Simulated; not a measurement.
Electron mobility of a polar semiconductor by Rode's iterative solution of the Boltzmann equation: one step, computed by a small program.

The distribution is f(E) + e F l(E) (-df/dE) cos(theta) for a weak field F, theta counted from the force; l(E) is a mean free path. Elastic processes enter by their momentum rate, polar optical phonons by out- and in-scattering terms. One valley only: where upper valleys lie close, measured mobilities are lower. The density n is prescribed, even where a narrow-gap material would have more intrinsic carriers.

Task: The first two iterations on one ladder of the grid. Iteration: l_new(E) = [v(E) + c+ l(E + hbar w) + c- l(E - hbar w)]/(nu + S_o), from l = 0.

Inputs (values chosen for the exercise, modelled on ZnSe): temperature T = 300 K.

Band: Kane. Elastic processes: acoustic, piezoelectric, impurity.

Points j = s/2, s/2 + s, ... (the first seven rungs, or as many as the grid holds), rates in 1e12/s:
```
E (meV)   v (m/s)        nu       S_o        c+        c-
17.6     192821.2  8.363465  17.47677  7.109534   0.00000
49.6     319321.6  3.235061  49.25776  8.655931  13.62918
81.6     404152.1  2.465659  55.60983  8.990931  22.44592
113.6    470673.5  2.291135  56.09137  9.065415  25.59930
145.6    526085.4  2.297393  55.46036  9.053500  26.98570
177.6    573788.8  2.378674  54.59243  9.008776  27.65746
209.6    615725.7  2.497151  53.71837  8.952087  27.99439
```

Give: l after iteration 1; l after iteration 2 (all rungs but the last shown).

Result:

l after iteration 1 (nm): 7.46  6.08  6.96  8.06  9.11  10.07  10.95

l after iteration 2 (all rungs but the last shown) (nm): 9.14  9.17  10.56  12.53  14.45  16.23

In-scattering lengthens l on the lowest rung by 22.4 % and on the second by 50.7 % in this step.

Run time: the run behind this took 0.01 s (wall time) on one thread of Intel Xeon at 2.3 GHz. The host was shared, so the time is rough.
